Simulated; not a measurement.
# Changing the electrical oxide thickness t

Model: thermal, flicker and telegraph noise of a field-effect transistor. Computed by a small Python program. Command: `OMP_NUM_THREADS=1 python calculate.py 3004096 3004097 out.jsonl noise sweep`. One thread of a shared host (Intel(R) Xeon(R) Processor @ 2.30GHz), about 0.01 s of CPU time with the checks.

Strong inversion, threshold roll-off and channel-length modulation left out; noise sources are uncorrelated and are given as one-sided spectral densities.

Inputs (values chosen for the exercise, modelled on a silicon n-channel): width W = 100 micrometre; length L = 1200 nm; mobility mu = 290 cm^2/(V s); saturation velocity v_s = 1 1e7 cm/s; overdrive V_ov = 0.28 V; thermal noise factor gamma = 1.5; oxide trap density N_t = 7.2e+15 1/(eV cm^3); oxide barrier phi = 1.9 eV; oxide mass m_ox = 0.38 m_0; Hooge parameter alpha_H = 1.8e-05; frequency f = 2000 Hz; temperature T = 300 K.

Operating region: saturation. Flicker model: Hooge.

Constants: eps_0 = 8.8541878128e-12 F/m; hbar = 1.054571817e-34 J s; m_0 = 9.1093837015e-31 kg; e = 1.602176634e-19 C; k_B = 8.617333262e-05 eV/K; k_B = 1.380649e-23 J/K.

Method:
- C_ox = 3.9 eps_0/t; V_c = 2 v_s L/mu; I = W C_ox v_s V_ov^2/(V_ov + V_c); g_m = W C_ox v_s V_ov (V_ov + 2 V_c)/(V_ov + V_c)^2; g_d0 = mu C_ox (W/L) V_ov.
- Tunnelling length lambda = hbar/(2 sqrt(2 m_ox phi)); flat-band noise S_Vfb = e^2 k_B T lambda N_t/(W L C_ox^2 f). Hooge: S_I = I^2 alpha_H/(f N), N = W L C_ox V_ov/e (the source-end density).
- Thermal: S_I = 4 k_B T gamma g_d0; input-referred S_V = S_I/g_m^2; corner f_c where flicker equals thermal.
- Total input noise from 1 Hz to f_c: sqrt(S_V,thermal [f_c ln(f_c/1 Hz) + f_c - 1 Hz]).
- Active traps per decade of time constant: N_dec = N_t k_B T W L lambda ln(10); a single trap at the interface shifts the threshold by e/(W L C_ox) and the current by g_m times that; tunnelling depth for frequency f, z = lambda ln(1/(2 pi f tau_0)), tau_0 = 1e-10 s.

One run for each value; columns: (1) electrical oxide thickness t (nm); (2) S_Vfb (V^2/Hz); (3) corner frequency f_c (Hz); (4) input-referred thermal noise (nV/sqrt(Hz)); (5) threshold step of one trap (mV):
```
(1)          (2)    (3)     (4)         (5)
1.0   1.9177e-18  42857  1.0839  3.8665e-05
1.4   3.7586e-18  42857  1.2825  5.4131e-05
1.9   6.9228e-18  42857  1.4941  7.3463e-05
2.7   1.3980e-17  42857  1.7811  1.0439e-04
3.7   2.6253e-17  42857  2.0850  1.4306e-04
5.2   5.1854e-17  42857  2.4717  2.0106e-04
7.2   9.9412e-17  42857  2.9085  2.7839e-04
10.0  1.9177e-16  42857  3.4277  3.8665e-04
```

Describe the trends.

Over the rows, S_Vfb (V^2/Hz) rises from 1.92e-18 to 1.92e-16 (exponent d ln y / d ln x about 2.0 throughout); corner frequency f_c (Hz) does not change; input-referred thermal noise (nV/sqrt(Hz)) rises from 1.08 to 3.43 (exponent d ln y / d ln x about 0.50 throughout).

Caution (rows 1.00, 1.40): the probed depth exceeds the electrical oxide thickness, so in a plain SiO2 film traps would exchange with the gate and the 1/f law flattens.
